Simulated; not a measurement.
Comparisons within one model: Kronig-Penney superlattice by transfer matrices. A value that a table varies takes the place of the one given here.

Wells (width a, potential 0, mass mw) alternate with barriers (width b, height V0, mass mb); period d = a + b; c = hbar^2/2m0. The vector (psi, psi'/m) is continuous, and a layer of thickness t carries it by M = [[cos kt, (m/k) sin kt], [-(k/m) sin kt, cos kt]] with k = sqrt(m (E - V)/c); for E < V, k = i kappa gives [[cosh, (m/kappa) sinh], [(kappa/m) sinh, cosh]] of kappa t. A Bloch state obeys cos(q d) = tr(Mb Mw)/2.

Constants: hbar^2/2m0 = 3.80998211 eV angstrom^2.

Parameters, chosen for this exercise (near those of a GaAs superlattice with barriers of AlAs, Gamma valley only: the X edge of AlAs, about 0.2 eV up, is left out; not measured data): a = 24 angstrom (well width); V0 = 0.96 eV (barrier height); mw = 0.0662 m0 (mass in the wells); mb = 0.146 m0 (mass in the barriers); bs = (7.5, 11.2, 15, 19.5, 24, 30, 37.5) angstrom (barrier widths); b = 15 angstrom (barrier width).

## Barrier width

First miniband against b. m_z = -2 c f'/d^2 with f = tr M/2 at the bottom of the band. E1 is the level of the single well, kappa1 its decay constant in the barrier.

First miniband:

| b (angstrom) | bottom (eV) | top (eV) | W (meV) | ln W | m_z (m0) |
|---|---|---|---|---|---|
| 7.5 | 0.1809 | 0.4053 | 224.4 | 5.413 | 0.103 |
| 11.2 | 0.2189 | 0.3372 | 118.4 | 4.774 | 0.136 |
| 15.0 | 0.2414 | 0.3041 | 62.73 | 4.139 | 0.190 |
| 19.5 | 0.2559 | 0.2858 | 29.95 | 3.399 | 0.297 |
| 24.0 | 0.2631 | 0.2775 | 14.37 | 2.665 | 0.487 |
| 30.0 | 0.2674 | 0.2728 | 5.413 | 1.689 | 0.990 |
| 37.5 | 0.2693 | 0.2709 | 1.598 | 0.469 | 2.54 |

E1 = 0.2701 eV
kappa1 = 0.1626 1/angstrom

How do the results move?

W falls from 224.4 to 1.60 meV, and both edges close in on E1. The slope of ln W is -0.1729 per angstrom over the first two rows and -0.1626 over the last two, against -kappa1 = -0.1626: the width follows one power of the tunnelling amplitude once the wells couple weakly. m_z grows by a factor 24.7. Layers under about 10 angstrom are at the limit of envelope theory.

## From one barrier to a miniband

Transmission through N barriers separated by wells, between leads of the well material: T = 4/[(M11 + M22)^2 + (u M12 - M21/u)^2] with u = k/mw and M the product over all layers; twelve evenly spaced energies around the first miniband.

Transmission:

| E (eV) | tr M/2 of a period | N = 1 | N = 2 | N = 4 | N = 8 |
|---|---|---|---|---|---|
| 0.213182 | 2.158 | 0.0234 | 0.00129 | 4.67e-06 | 6.20e-11 |
| 0.224588 | 1.669 | 0.0247 | 0.00227 | 2.72e-05 | 4.09e-09 |
| 0.235993 | 1.209 | 0.0260 | 0.00454 | 0.000309 | 1.89e-06 |
| 0.247399 | 0.776 | 0.0273 | 0.0115 | 0.0645 | 0.0201 |
| 0.258804 | 0.370 | 0.0285 | 0.0508 | 0.0248 | 0.694 |
| 0.270210 | -0.010 | 0.0299 | 0.987 | 0.951 | 0.829 |
| 0.281616 | -0.366 | 0.0312 | 0.0567 | 0.0273 | 0.569 |
| 0.293021 | -0.698 | 0.0325 | 0.0169 | 0.867 | 0.621 |
| 0.304427 | -1.007 | 0.0338 | 0.00855 | 0.00203 | 0.000404 |
| 0.315832 | -1.295 | 0.0352 | 0.00541 | 0.000245 | 6.02e-07 |
| 0.327238 | -1.562 | 0.0366 | 0.00388 | 6.46e-05 | 1.91e-08 |
| 0.338643 | -1.809 | 0.0380 | 0.00301 | 2.46e-05 | 1.68e-09 |

What does this show?

5 of the energies lie in the miniband (|tr M/2| <= 1); there T for N = 8 runs between 0.0201 and 0.829. In the gaps it falls with N: at E = 0.3386 eV from 2.46e-05 (N = 4) to 1.68e-09 (N = 8), a slope of ln T of -2.40 a period, against -2 arccosh|tr M/2| = -2.40.

## What each parameter does

Bottom and width of the first miniband, the gap above it, and m_z = -2 c f'/d^2 with f = tr M/2. Each row changes one parameter from the base and keeps the others.

Results:

| case | bottom (eV) | width (meV) | gap (meV) | m_z (m0) |
|---|---|---|---|---|
| base | 0.2414 | 62.7 | 667.4 | 0.1902 |
| a = 22 angstrom | 0.2635 | 72.7 | 709.4 | 0.1845 |
| b = 17 angstrom | 0.2490 | 45.1 | 676.6 | 0.2305 |
| V0 = 1.104 eV | 0.2627 | 53.3 | 734.0 | 0.2174 |
| mw = 0.0596 m0 | 0.2459 | 66.2 | 706.1 | 0.1804 |
| mb = 0.1679 m0 | 0.2347 | 50.0 | 686.9 | 0.2320 |

What does this show?

The largest shifts from the base row, up to three for each result and ties (the steps differ in size, so this ranks the rows, not the parameters). bottom (eV): a +0.0221, V0 +0.0213, b +0.0076. width (meV): b -17.6, mb -12.8, a +10.0. gap (meV): V0 +66.6, a +42.0, mw +38.7. m_z (m0): mb +0.0417, b +0.0403, V0 +0.0271.

A small program: `OMP_NUM_THREADS=1 python calculate.py 1281826 1281827 out.jsonl`; about 0.05 s, one thread, shared Intel(R) Xeon(R) Processor @ 2.30GHz.
